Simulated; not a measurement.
Worked calculation: double quantum well by finite differences. Values are carried at full precision from step to step, so a last printed digit may differ when a step is redone from the rounded ones.

Finite differences on points z_i at the centres of cells of width h: H_ii = (c/h^2)(1/m_(i-1/2) + 1/m_(i+1/2)) + V_i, H_(i,i+1) = -(c/h^2)/m_(i+1/2), where m_(i+1/2) is the mean of the masses at the two points (the end values are repeated outwards), psi = 0 on the points beyond both ends, c = hbar^2/2m0. The field adds e F (z - z0) with z0 the middle of the structure; 1 kV/cm = 1e-5 eV/angstrom.

Constants: hbar^2/2m0 = 3.80998211 eV angstrom^2.

Parameters, chosen for this exercise (near those of a GaAs well in AlAs, Gamma valley only: the X edge of AlAs, about 0.2 eV up, is left out; the results hold for these values, not for the real material):
- layers = ((24, 0.994, 0.156), (32, 0, 0.0671), (16, 0.994, 0.156), (32, 0, 0.0671), (24, 0.994, 0.156)) (each layer: thickness in angstrom, band edge in eV, mass in m0)
- F = 140 kV/cm (field along z)
- h = 8 angstrom (cell width of the coarse grid)
- hf = 0.5 angstrom (cell width of the fine grid)

## The coarse grid

List the points, the potential with the field, and the masses.

Grid:
```
i,z (angstrom),V (eV),m (m0)
1,4.0,0.9100,0.1560
2,12.0,0.9212,0.1560
3,20.0,0.9324,0.1560
4,28.0,-0.0504,0.0671
5,36.0,-0.0392,0.0671
6,44.0,-0.0280,0.0671
7,52.0,-0.0168,0.0671
8,60.0,0.9884,0.1560
9,68.0,0.9996,0.1560
10,76.0,0.0168,0.0671
11,84.0,0.0280,0.0671
12,92.0,0.0392,0.0671
13,100.0,0.0504,0.0671
14,108.0,1.0556,0.1560
15,116.0,1.0668,0.1560
16,124.0,1.0780,0.1560
```

## The tridiagonal Hamiltonian

Form the diagonal and the neighbouring elements; V in the grid already includes the field.

diagonal H_ii (eV): 1.6732  1.6844  1.8477  1.3705  1.7352  1.7464  1.4041  1.9037  1.9149  1.4377  1.8024  1.8136  1.4713  1.9709  1.8300  1.8412

H_(i,i+1) (eV): -0.3816  -0.3816  -0.5337  -0.8872  -0.8872  -0.8872  -0.5337  -0.3816  -0.5337  -0.8872  -0.8872  -0.8872  -0.5337  -0.3816  -0.3816

## Lowest levels on the coarse grid

Diagonalise the symmetric tridiagonal matrix; give the three lowest levels and the weights u_i^2 (sum 1) of the two lowest.

levels (eV): 0.1278  0.1965  0.6921

weights on the points:
```
,1,2,3,4,5,6,7,8,9,10,11,12,13,14,15,16
level 1,0.000,0.001,0.022,0.200,0.289,0.278,0.179,0.019,0.002,0.003,0.003,0.002,0.001,0.000,0.000,0.000
level 2,0.000,0.000,0.000,0.003,0.004,0.003,0.001,0.001,0.021,0.199,0.290,0.279,0.180,0.018,0.001,0.000
```

## Halving the cell width

The same with h, h/2, ..., h/32. The end points move with h, since psi vanishes half a cell beyond the structure. Richardson value (4 E(h/32) - E(h/16))/3.

Convergence:
```
cell (angstrom),points,E1 (eV),E2 (eV),E1 - finest (meV)
8.0000,16,0.12784,0.19652,-29.560
4.0000,32,0.14870,0.21723,-8.701
2.0000,64,0.15514,0.22363,-2.256
1.0000,128,0.15685,0.22533,-0.545
0.5000,256,0.15729,0.22576,-0.110
0.2500,512,0.15740,0.22587,0.000
```

Richardson values of E1, E2 (eV): 0.15743  0.22590

The coarse grid is 29.6 meV too low in E1. The last differences between rows shrink by a factor 4.0 (4 for a pure h^2 error, 2 for one linear in h).

## Positions and dipoles on the fine grid

With h sum psi^2 = 1: <z - z0> of three levels, |z_12| and |z_13|, the mass m1 from 1/m1 = <1|1/m|1>, and f_1j = (m1/c)(E_j - E_1) z_1j^2.

levels (eV): 0.1573  0.2258  0.7527

<z - z0> (angstrom): -23.9  23.1  -16.9

|z_12|, |z_13| (angstrom): 4.72  8.37

m1 = 0.0702 m0

f_12, f_13: 0.028  0.768

Parity is broken, so the 1-3 transition is allowed, with 27 times the strength of 1-2. E2 - E1 = 68.5 meV, a wavelength of 18.1 micrometre (hc = 1239.841984 eV nm).

## Checks

- E1 at zero field on the grid h/32 against transfer matrices between the same hard ends, eV: both 0.1853.

A small program; command `OMP_NUM_THREADS=1 python calculate.py 1280064 1280065 out.jsonl`; about 0.03 s on one thread of a shared Intel(R) Xeon(R) Processor @ 2.30GHz.
